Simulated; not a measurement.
# Ellingham lines: oxide stability, oxygen pressures, gas ratios and reactions at interfaces, step by step

A worked calculation. Computed by a small Python program that keeps every step. Command: `OMP_NUM_THREADS=1 python calculate.py 3011808 3011809 out.jsonl elling walk`. One thread of a shared host (Intel(R) Xeon(R) Processor @ 2.30GHz), about 0.01 s of CPU time with the checks. Intermediate numbers are printed to about 5 digits and carried at full precision; extremes and crossings named in words are read from the listed rows.

dG = dH - T dS with constant dH and dS, pure solids at unit activity unless said otherwise, pressures in bar. The gas reaction is 2 H2 + O2 -> 2 H2O. Melting, changes of phase, lower oxides and carbides, which would bend or add lines, are left out.

Inputs (values chosen for the exercise, modelled on TiO2 (oxide 1) and SiO2 (oxide 2)):
```
quantity,value,unit
dH of oxide 1,-940,kJ/mol O2
dS of oxide 1,-175,J/(mol K)
dH of oxide 2,-915.4,kJ/mol O2
dS of oxide 2,-171,J/(mol K)
dH of the gas reaction,-492,kJ/mol O2
dS of the gas reaction,-110,J/(mol K)
"metal atoms per O2 in oxide 1, n",1,-
activity of metal 1 in an alloy,0.015,-
temperature T,1300,K
"gas ratio supplied, reducing over oxidising",2400,-
dH of 2 C + O2 -> 2 CO,-223,kJ/mol O2
dS of 2 C + O2 -> 2 CO,175,J/(mol K)
```

Reactions per mole of O2: Ti + O2 -> oxide 1; Si + O2 -> oxide 2. Gas buffer: H2/H2O.

Constants: R = 8.314462618 J/(mol K).

## Free energies and dissociation pressures

dG = dH - T dS; metal and oxide coexist at log10 p(O2) = dG/(R T ln 10).

dG of oxide 1 = -712.5 kJ/mol O2

dG of oxide 2 = -693.1 kJ/mol O2

log10 p(O2) of oxide 1 = -28.628

log10 p(O2) of oxide 2 = -27.849

Oxide 1 lies lower, so its metal takes oxygen from the other oxide. Such pressures are far below any vacuum and are set only by buffers.

## Displacement at an interface

Metal 2 + oxide 1 -> metal 1 + oxide 2 has dG_x = dG_2 - dG_1 per mole of O2 moved. With metal 1 dissolved at activity a the reaction gains n R T ln a; it is at equilibrium for log10 a* = -dG_x/(n R T ln 10). The lines cross at T_x = (dH_2 - dH_1)/(dS_2 - dS_1).

dG_x, pure metals = 19.4 kJ/mol O2

dG_x at the activity a = -25.994 kJ/mol O2

log10 a* = -0.77949

Crossing temperature T_x: none between 300 and 2500 K

Oxide 1 is stable against metal 2, which can dissolve metal 1 only up to the activity 10^-0.8: at the given lower activity some oxide 1 is reduced. Compounds of the two metals and mixed oxides are left out and can change the verdict.

## The gas buffer

log10 p(O2) of the gas = dG_gas/(R T ln 10) - 2 log10(ratio); an oxide is in equilibrium with the ratio log10 r* = (dG_gas - dG_oxide)/(2 R T ln 10).

dG of the gas reaction = -349 kJ/mol O2

log10 p(O2) of the gas = -20.783

log10 r* of oxide 1 = 7.3027

log10 r* of oxide 2 = 6.9129

The gas oxidises both metals. The window for selective oxidation is 0.39 decades of the ratio wide.

## Temperature at which the supplied gas reduces oxide 1; reduction by carbon

With r* the gas ratio in equilibrium with oxide 1 (a higher ratio reduces it), r* = ratio at T_r = (dH_gas - dH_1)/(dS_gas - dS_1 + 2 R ln ratio), given only if between 300 and 2500 K. Carbon reduces oxide 1 at 1 bar of CO above T_C = (dH_C - dH_1)/(dS_C - dS_1); log10 p(CO) at T = (dG_1 - dG_C)/(2 R T ln 10).

T_r: 2304 K

T_C = 2048.6 K

log10 p(CO) = -5.2635

The CO line falls with T because the reaction makes gas, while oxide lines rise, so they cross. Pumping CO down to 1e-6 bar lowers T_C to 1237 K. Caution: T_C lies far above the range where constant dH and dS hold.

## The diagram

dG = dH - T dS for each reaction; the gas line is dG_gas - 2 R T ln(ratio), that is R T ln p(O2) of the supplied gas; the ratio in equilibrium with an oxide is log10 r* = (dG_gas - dG_oxide)/(2 R T ln 10).

Lines (kJ/mol O2):
```
T (K),oxide 1,oxide 2,supplied gas,log10 r* 1,log10 r* 2
500,-852.50,-829.90,-501.71,21.703,20.523
650,-826.25,-804.25,-504.63,16.303,15.419
800,-800.00,-778.60,-507.54,12.928,12.229
950,-773.75,-752.95,-510.46,10.619,10.047
1100,-747.50,-727.30,-513.37,8.939,8.459
1250,-721.25,-701.65,-516.28,7.663,7.253
1400,-695.00,-676.00,-519.20,6.660,6.305
1600,-660.00,-641.80,-523.08,5.615,5.318
```

Oxide 1 is stable in the supplied gas at all these T. Oxide 2 is stable in the supplied gas at all these T. The gap of log10 r* between the oxides goes from 1.2 to 0.3 decades: it is the difference in dG over 2 R T ln 10.

Checks made by the program: the equilibrium ratio against the equilibrium constant of the reduction (relative difference below 1e-10).
